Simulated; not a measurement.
Worked calculation: photoconductance decay in a wafer: bulk and surface recombination modes, and iron detection by pair splitting. Computed by a small Python program that keeps every step. Command: `OMP_NUM_THREADS=1 python calculate.py 3114013 3114014 out.jsonl pcd walk`. One thread of a shared host (Intel(R) Xeon(R) Processor @ 2.30GHz), about 0.01 s of CPU time with the checks. Intermediate numbers are printed to about 6 digits and carried at full precision; extremes and crossings named in words are read from the listed rows.

Both faces of the wafer have the same S; injection is low and all coefficients are constant. x runs from -W/2 to W/2.

Inputs (values chosen for the exercise, modelled on p-type silicon):

| quantity | value | unit |
|---|---|---|
| thickness W | 525 | micrometre |
| diffusivity D | 22.3 | cm^2/s |
| bulk lifetime tau_b without iron | 270 | microsecond |
| surface recombination velocity S | 26000 | cm/s |
| absorption coefficient alpha | 32 | 1/cm |
| iron density [Fe] | 4.7e+11 | 1/cm^3 |
| electron cross section of Fe_i | 3.4e-15 | cm^2 |
| effective electron cross section of FeB | 2.2e-16 | cm^2 |
| thermal velocity v_th | 1.1e+07 | cm/s |
| boron density N_A | 4.3e+15 | 1/cm^3 |
| storage temperature T | 293 | K |

Constants: k_B = 8.617333262e-05 eV/K.

## Newton steps for the first mode

h = S W/(2 D). Solve f(b) = b sin b - h cos b = 0 from b = (pi/2) sqrt(h/(h + pi^2/4)), with f'(b) = (1 + h) sin b + b cos b; four steps.

h = 30.6054

Steps:

| step | b | residual f(b) |
|---|---|---|
| 0 | 1.51107 | -3.18614e-01 |
| 1 | 1.52114 | 1.64838e-05 |
| 2 | 1.52114 | 0 |
| 3 | 1.52114 | 0 |
| 4 | 1.52114 | 0 |

## Decay rates of the even modes

Even modes cos(a x) obey b tan b = S W/(2 D) with b = a W/2, odd modes sin(a x) obey -b cot b = S W/(2 D); each decays at the rate 1/tau_b + D a^2.

The first four even modes: b, surface rate and decay time:

| n | b_n | surface rate D a^2 (1/s) | decay time (microsecond) |
|---|---|---|---|
| 0 | 1.5211 | 7.48828e+04 | 12.7248 |
| 1 | 4.5643 | 6.74222e+05 | 1.4751 |
| 2 | 7.6103 | 1.87433e+06 | 0.5325 |
| 3 | 10.6604 | 3.67784e+06 | 0.2716 |

## Effective lifetime

tau_eff is the decay time of the first mode. The surface time is 1/(D a^2) of that mode; shortcuts for it are W/(2 S), W^2/(pi^2 D) and their sum, whose error is sum/surface time - 1.

tau_eff = 12.7248 microsecond

surface time = 13.3542 microsecond

W/(2 S) = 1.00962 microsecond

W^2/(pi^2 D) = 12.5232 microsecond

error of the sum = 1.33724 %

tau_eff/tau_b = 0.0471290

The surfaces are fast, and diffusion to them sets the surface time. tau_eff is only 0.047 of tau_b, so it understates the bulk lifetime.

## Weights of the modes

Light from one face makes n(x, 0) proportional to exp(-alpha (x + W/2)). Only even modes carry the thickness average: weight c_n = [sin b/b] int n cos(a x) dx / (int cos^2(a x) dx x mean n), with int exp(-alpha (x + W/2)) cos(a x) dx = [alpha cos b (1 - E) + a sin b (1 + E)]/(alpha^2 + a^2), E = exp(-alpha W), and int cos^2 = W/2 + sin(2 b)/(2 a).

weights c_0 to c_5: 0.798501  0.109841  0.038898  0.018913  0.010715  0.006634

## The decay curve

Mean density = sum_n c_n exp(-t/tau_n) over 60 modes; the local decay time is -1/(d ln n/dt).

Decay:

| t / (W^2/(pi^2 D)) | t (microsecond) | mean density/start | local decay time (microsecond) |
|---|---|---|---|
| 0.02 | 0.2505 | 0.910688 | 4.1152 |
| 0.05 | 0.6262 | 0.846155 | 6.0618 |
| 0.10 | 1.2523 | 0.774551 | 8.0341 |
| 0.20 | 2.5046 | 0.676294 | 10.2718 |
| 0.50 | 6.2616 | 0.489744 | 12.4201 |
| 1.00 | 12.5232 | 0.298467 | 12.7175 |
| 2.00 | 25.0463 | 0.111546 | 12.7248 |

The local decay time goes from 4.12 to 12.7 microsecond against tau_eff = 12.7. Early on higher modes speed the decay, so a fit must start late.

## Iron from pair splitting

Low-injection rates add: 1/tau = 1/tau_eff + v_th sigma [Fe], with sigma of FeB before and of Fe_i after the pairs are split; [Fe] = C (1/tau_after - 1/tau_before), C = 1/(v_th (sigma_i - sigma_FeB)); a 1 % change needs about [Fe] = 0.01 C/tau_eff. The value for FeB is an effective one that includes re-emission from its level.

lifetime with pairs = 12.5433 microsecond

lifetime after splitting = 10.3988 microsecond

factor C = 2.85878e+13 microsecond/cm^3

drop of the lifetime = 17.0963 %

[Fe] for a 1 % change at this tau_eff = 2.24661e+10 1/cm^3

The other recombination paths cancel in the difference of rates, but they set how large the change is: 17 % is easy to see.

## Pairs form again

Association time tau_a = 5.7e5 (T/N_A) exp(0.66 eV/(k_B T)) s with T in K and N_A in 1/cm^3 (an empirical form); the unpaired share is exp(-t/tau_a).

tau_a = 145.722 min

time until 5 % have paired = 448.473 s

time until 99 % have paired = 11.1846 h

Checks made by the program: Newton steps against bracketing (relative difference below 1e-10); sum of 400 weights (relative difference 1e-07).
